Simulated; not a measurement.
Inside a calculation. Model: transient enhanced diffusion after implantation: plus-n interstitials, dissolving clusters and loss to the surface. Computed by a small Python program that keeps every step. Command: `OMP_NUM_THREADS=1 python calculate.py 3029264 3029265 out.jsonl ted walk`. One thread of a shared host (Intel(R) Xeon(R) Processor @ 2.30GHz), about 0.01 s of CPU time with the checks. Intermediate numbers are printed to about 6 digits and carried at full precision; extremes and crossings named in words are read from the listed rows.

The implant leaves n Q interstitials in clusters at depth R_p. While clusters last they hold the free interstitials at a supersaturation S = C_I/C_I*; interstitials drain to the surface, and the part f_I of the dopant diffusion that uses interstitials speeds up in proportion to S.

Inputs (values chosen for the exercise, modelled on phosphorus in silicon):
```
quantity                                        value      unit
dopant prefactor D0                               4.4    cm^2/s
dopant activation energy E                       3.69        eV
interstitial share f_I of the diffusion             1         -
prefactor of D_I C_I*                         1.6e+26  1/(cm s)
activation energy of D_I C_I*                    4.97        eV
prefactor S0 of the supersaturation           3.3e-05         -
energy E_S of the supersaturation                1.69        eV
implant dose Q                                1.8e+14    1/cm^2
interstitials kept per ion n                      1.5         -
depth of the damage R_p                           5.5        nm
surface recombination length L_s                  5.7        nm
starting width of the dopant profile sigma_0      6.7        nm
anneal (peak) temperature T                       875         C
hold time t                                        12         s
```

Anneal: isothermal.

Constants: k_B = 8.617333262e-05 eV/K.

## Rates at the anneal temperature

D* = D0 exp(-E/(k_B T)); D_I C_I* = P0 exp(-E_I/(k_B T)); S = 1 + S0 exp(E_S/(k_B T)); flux to the surface J = D_I C_I* (S - 1)/(R_p + L_s); D/D* = f_I S + (1 - f_I)/S, taking vacancies as depleted to 1/S. 1 nm = 1e-7 cm. Temperatures in kelvin are T(C) + 273.15.

equilibrium diffusivity D* = 2.79436e-16 cm^2/s

D_I C_I* = 24457.9 1/(cm s)

supersaturation S = 865.431

flux J = 1.88769e+13 1/(cm^2 s)

enhancement D/D* = 865.431

## Duration and total effect at this temperature

The clusters last tau = n Q/J. If they dissolve fully at this T, the extra budget is (D/D* - 1) D* tau.

duration tau = 14.3032 s

extra budget if complete = 3.45498e-12 cm^2

For f_I S well above 1 this is f_I n Q (R_p + L_s) D*/(D_I C_I*) = 3.45e-12 cm^2, which does not depend on S.

## The anneal

Isothermal: T is constant for the time t. Integrate dN/dt = -J while N > 0 from N = n Q, and d(Dt)/dt = D* (D/D*) while N > 0, D* afterwards; sigma^2 = sigma_0^2 + 2 (Dt).

budget (Dt) with the transient = 2.90199e-12 cm^2

budget without it = 3.35323e-15 cm^2

share of interstitials left = 0.161026

final width sigma = 25.0058 nm

width without the transient = 6.74986 nm

16 % of the interstitials remain and will act in later steps. The budget is 865 times the equilibrium one. Caution: a constant S is a simplification: real clusters ripen, so S falls during the anneal; extrinsic diffusion, dopant clustering and the effect of the surface on the dopant profile are ignored.

## Complete anneals at different temperatures

Each row is isothermal and lasts just tau = n Q/J; total budget D* (D/D*) tau, equilibrium part D* tau; sigma^2 = sigma_0^2 + 2 (Dt).

Removing all clusters:
```
T (C)            S      tau (s)  total budget (cm^2)  equilibrium part (cm^2)  sigma (nm)
700    1.86535e+04  5.55277e+03          3.53867e-11              1.89706e-15     84.3933
750    6.96769e+03  8.21105e+02          1.67855e-11              2.40904e-15     58.3265
800    2.85315e+03  1.45091e+02          8.53618e-12              2.99184e-15     41.8584
850    1.26530e+03  2.99160e+01          4.61159e-12              3.64465e-15     31.1000
900    6.01685e+02  7.05700e+00          2.62685e-12              4.36583e-15     23.8801
950    3.04296e+02  1.87336e+00          1.56806e-12              5.15307e-15     18.9342
1000   1.62584e+02  5.51904e-01          9.76086e-13              6.00359e-15     15.4954
1050   9.12809e+01  1.78328e-01          6.31134e-13              6.91419e-15     13.0812
1100   5.36266e+01  6.25614e-02          4.22655e-13              7.88144e-15     11.3763
```

tau falls by a factor 89000 from the first row to the last, with an activation energy near E_I - E_S = 3.28 eV. The total budget goes from 3.54e-11 to 4.23e-13 cm^2: a hotter anneal gives less diffusion, as D*/(D_I C_I*) falls with an energy E_I - E = 1.28 eV. This is why damage is removed hot and fast.

Checks made by the program: budget against direct integration (relative difference below 1e-10).
